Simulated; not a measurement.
Changing the seed temperature T: sublimation growth of silicon carbide: vapour species, transport through an inert gas, growth rate and heat balance. Computed by a small Python program. Command: `OMP_NUM_THREADS=1 python calculate.py 3121045 3121046 out.jsonl pvt sweep`. One thread of a shared host (Intel(R) Xeon(R) Processor @ 2.30GHz), about 0.01 s of CPU time with the checks.

One-dimensional transport from source to seed; both surfaces are in equilibrium with SiC and carbon. Silicon is in excess in the vapour, so the carbon flux sets the growth. Molar volume of SiC 12.47 cm^3/mol; masses 28.09, 68.18 and 52.11 g/mol for Si, Si2C and SiC2.

Inputs (values chosen for the exercise, of the order of those over SiC in contact with graphite):

| quantity | value | unit |
|---|---|---|
| A(Si) | 12.82 | - |
| B(Si) | 27480 | K |
| A(Si2C) | 14.91 | - |
| B(Si2C) | 34130 | K |
| A(SiC2) | 15.07 | - |
| B(SiC2) | 34010 | K |
| source less seed temperature | 88 | K |
| gap L | 3.1 | cm |
| inert gas pressure p | 3700 | Pa |
| diffusivity at 273 K and 1e5 Pa | 0.1 | cm^2/s |
| temperature exponent of D | 1.67 | - |
| sticking coefficient alpha | 1 | - |
| boule length | 3.4 | cm |

Constants: k_B = 1.380649e-23 J/K; u = 1.6605390666e-27 kg; N_A = 6.02214076e+23 1/mol.

Method:
- log10(p_i/Pa) = A_i - B_i/T.
- Si/C = (p_Si + 2 p_Si2C + p_SiC2)/(p_Si2C + 2 p_SiC2); the carbon carried is p_Si2C + 2 p_SiC2.
- D = D0 (T_m/273)^n (1e5/p) at the mean temperature T_m. Flux of species i: J_i = (p_source - p_seed)/(R_d + R_i), R_d = k_B T_m L/D, R_i = 2 sqrt(2 pi m_i k_B T_m)/alpha for the two surfaces. Growth rate = (J_Si2C + 2 J_SiC2) V_m/N_A.
- Excess silicon = (J_Si + 2 J_Si2C + J_SiC2)/(J_Si2C + 2 J_SiC2) - 1.

One run for each value:

| seed temperature T (K) | growth rate (mm/h) | Si/C in the vapour at the seed | excess silicon per SiC grown | total at the source (Pa) |
|---|---|---|---|---|
| 2150 | 1.032e-03 | 3.199 | 1.457 | 4.681e+00 |
| 2219 | 2.920e-03 | 2.739 | 1.158 | 1.153e+01 |
| 2288 | 7.760e-03 | 2.390 | 0.928 | 2.718e+01 |
| 2356 | 1.924e-02 | 2.124 | 0.751 | 6.076e+01 |
| 2425 | 4.589e-02 | 1.913 | 0.609 | 1.324e+02 |
| 2494 | 1.044e-01 | 1.746 | 0.495 | 2.786e+02 |
| 2562 | 2.246e-01 | 1.615 | 0.405 | 5.615e+02 |
| 2631 | 4.695e-01 | 1.507 | 0.330 | 1.109e+03 |
| 2700 | 9.452e-01 | 1.419 | 0.269 | 2.129e+03 |

Over the rows, growth rate (mm/h) rises from 0.00103 to 0.945 (exponent d ln y / d ln x 33 between the first rows and 27 between the last); Si/C in the vapour at the seed falls from 3.20 to 1.42 (exponent d ln y / d ln x -4.9 between the first rows and -2.3 between the last); excess silicon per SiC grown falls from 1.46 to 0.269 (exponent d ln y / d ln x -7.3 between the first rows and -7.9 between the last). A line of ln(rate) against 1/(k_B T) (k_B = 8.617333e-5 eV/K) gives an apparent activation energy of 6.20 eV, against ln(10) k_B B = 6.75 eV for SiC2. Si/C falls on heating because the carbon species have the larger B.

Caution (rows 2700): the vapour is not dilute in the inert gas, so convective (Stefan) flow, left out here, raises the flux.
